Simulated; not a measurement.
# Charge stability of a double quantum dot, constant-interaction model with a charge sensor: a scan of gate 1

Capacitance matrix C = [[C1, -Cm], [-Cm, C2]], C1 = G1 + X1 + Cm + L1, C2 = G2 + X2 + Cm + L2. Gate charges n1 = (G1 V1 + X1 V2)/q, n2 = (X2 V1 + G2 V2)/q. The state (N1, N2) has U = (1/2) d^T E d with d = (N1 - n1, N2 - n2) and E = q^2 C^(-1). Leads at 0 V; no tunnel coupling, spin or level spacing. The sensor reads s1 <N1> + s2 <N2>.

Thermal means over all states within two electrons of the gate charges.

Parameters, values chosen for the exercise: gate 1 to dot 1 G1 = 16 aF; gate 2 to dot 2 G2 = 20 aF; gate 2 to dot 1 X1 = 2.6 aF; gate 1 to dot 2 X2 = 2.9 aF; between the dots Cm = 17 aF; dot 1 to leads and ground L1 = 54 aF; dot 2 to leads and ground L2 = 45 aF; sensor weight of dot 1 s1 = 0.66; sensor weight of dot 2 s2 = 0.22; temperature T = 0.69 K; voltage of gate 2 V2 = 11.1 mV.

Constants: q = 1.602176634e-19 C, kB = 1.380649e-23 J/K, Vt = kB T/q. Results are converted to the units shown.

A scan of gate 1:
```
V1 (mV)	<N1>	<N2>	sensor	N1 of the ground state	N2 of the ground state
-0.34	0.000	1.045	0.230	0	1
1.54	0.048	1.303	0.318	0	1
3.42	0.853	1.128	0.811	1	1
5.3	0.997	1.084	0.896	1	1
7.18	1.000	1.468	0.983	1	1
9.06	1.000	1.897	1.077	1	2
10.9	1.000	1.988	1.098	1	2
12.8	1.039	1.984	1.122	1	2
14.7	1.925	1.947	1.699	2	2
16.6	2.000	1.994	1.759	2	2
18.5	2.000	1.999	1.760	2	2
20.3	2.000	2.000	1.760	2	2
22.2	2.011	2.000	1.767	2	2
```

The ground state changes 3 time(s) between the rows listed: (0,1) to (1,1); (1,1) to (1,2); (1,2) to (2,2). Adding to dot 1 moves the sensor by s1 = 0.66, adding to dot 2 by s2 = 0.22, and a shift from dot 2 to dot 1 by 0.440. Far from triple points dot 1 gains an electron about every q/(G1 + X2 Cm/C2) = 9.66 mV.

A small program, `OMP_NUM_THREADS=1 python calculate.py 2470118 2470119 out.jsonl`; Intel Xeon 2.30GHz, shared host, one thread, about 0.01 s.
